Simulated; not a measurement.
From one set of inputs to another, one input at a time: heavy doping: band filling, gap narrowing, band tails and the effective intrinsic density. Computed by a small Python program. Command: `OMP_NUM_THREADS=1 python calculate.py 3026558 3026559 out.jsonl gapnarrow ladder`. One thread of a shared host (Intel(R) Xeon(R) Processor @ 2.30GHz), about 0.04 s of CPU time with the checks.

An n-type crystal above its Mott density, with all dopants ionised: n = N_D - N_A, ionised centres N_I = N_D + N_A. Valleys are taken as spherical with mass m_e.

The inputs printed are set A. Set A is modelled on germanium; the values taken over come from a set modelled on GaAs. Inputs not listed in the table keep their values of set A, so the rows need not describe a real material.

Inputs (values chosen for the exercise, modelled on germanium):
```
quantity,value,unit
gap E_g,0.67,eV
electron mass m_e,0.214,m_0
valleys M_c,4,-
hole mass m_h,0.336,m_0
dielectric constant eps,16.2,-
donor density N_D,3.5e+19,cm^-3
compensation ratio N_A/N_D,0,-
temperature T,77,K
```

Conduction band: parabolic.

Constants: a_0 = 0.529177210903 angstrom; Ry = 13.605693123 eV; k_B = 8.617333262e-05 eV/K; hbar^2/(2 m_0) = 3.80998212 eV angstrom^2; e = 1.602176634e-19 C; eps_0 = 8.8541878128e-12 F/m; e^2/(4 pi eps_0) = 14.39964548 eV angstrom.

Method:
- n = N_D (1 - ratio); Ry* = Ry m_e/eps^2, a* = a_0 eps/m_e; r_s = (3/(4 pi n))^(1/3)/a*; k_F = (3 pi^2 n/M_c)^(1/3); Mott density (0.26/a*)^3.
- n = M_c (1/(2 pi^2)) (m_e/(hbar^2/2m_0))^(3/2) int sqrt(E) f dE, f = 1/(1 + exp((E - E_F)/k_B T)); trapezoid rule in t = sqrt(E/k_B T), step 0.02 up to 12; E_F by bisection from the band edge.
- At T = 0, E_F = (hbar^2/2m_0) k_F^2/m_e; dn/dE_F uses f (1 - f)/k_B T in place of f.
- Screening: q^2 = (e/(eps eps_0)) dn/dE_F. Exchange lowers the conduction band by (1/pi) k_F e^2/(4 pi eps_0 eps) (T = 0 Hartree-Fock at k_F, taken as a rigid shift). Screening raises the valence band by (q/2) e^2/(4 pi eps_0 eps) (static Coulomb hole). The narrowing is the sum; electron correlation and carrier-ion shifts are left out. Root-mean-square potential of randomly placed ions: V_rms = (e^2/(4 pi eps_0 eps)) sqrt(2 pi N_I/q).
- n p/n_i^2 = exp(narrowing/k_B T) x (n/N) exp(-E_F/k_B T), N being the limit of n exp(-E_F/k_B T) far below the edge (taken at E_F = -12 k_B T); apparent narrowing = k_B T ln(n p/n_i^2).

Each row keeps all changes above it:
```
input moved,from,to,E_F above the band edge (meV),V_rms (meV),apparent narrowing (meV)
set A,-,-,71.847,44.010,7.948
donor density N_D (cm^-3),3.5e+19,4.3e+18,15.454,19.025,27.700
dielectric constant eps,16.2,12.7,15.454,22.836,41.721
hole mass m_h (m_0),0.336,0.522,15.454,22.836,41.721
temperature T (K),77,300,-17.723,27.668,33.229
gap E_g (eV),0.67,1.42,-17.723,27.668,33.229
electron mass m_e (m_0),0.214,0.0671,45.123,31.013,10.107
```

E_F above the band edge goes from 71.8 to 45.1, -26.7 in all. The largest single move comes from electron mass m_e (+62.8), but it runs against the net change; the largest move in the direction of the net change is donor density N_D (-56.4). V_rms goes from 44.0 to 31.0, a factor 0.705 in all. The largest single move comes from donor density N_D (a factor 0.432), and temperature T works against it (a factor 1.21). Apparent narrowing goes from 7.95 to 10.1, a factor 1.27 in all. The largest single move comes from donor density N_D (a factor 3.49), and electron mass m_e works against it (a factor 0.304). The single moves hold for this order of the switches; the total does not depend on the order.

Caution (rows set A, donor density N_D, dielectric constant eps, hole mass m_h, electron mass m_e): the screening length is well below a*, where static Thomas-Fermi screening overstates the Coulomb hole. Caution (rows set A): E_F exceeds a tenth of the gap, so the parabolic band overstates it, by tens of per cent once E_F nears E_g; higher valleys may fill as well. Caution (rows donor density N_D, dielectric constant eps, hole mass m_h, temperature T, gap E_g): V_rms exceeds both E_F and k_B T, so band tails reshape the edge. Caution (rows dielectric constant eps, hole mass m_h, temperature T, gap E_g): r_s is above 1.2, where these high-density terms are rough. Caution (rows temperature T, gap E_g, electron mass m_e): E_F is less than 2 k_B T above the edge: the T = 0 exchange term overstates the shift, and an absorption edge at k_F has no meaning.

Extremes, crossings and ranges named in words are read from the listed rows.
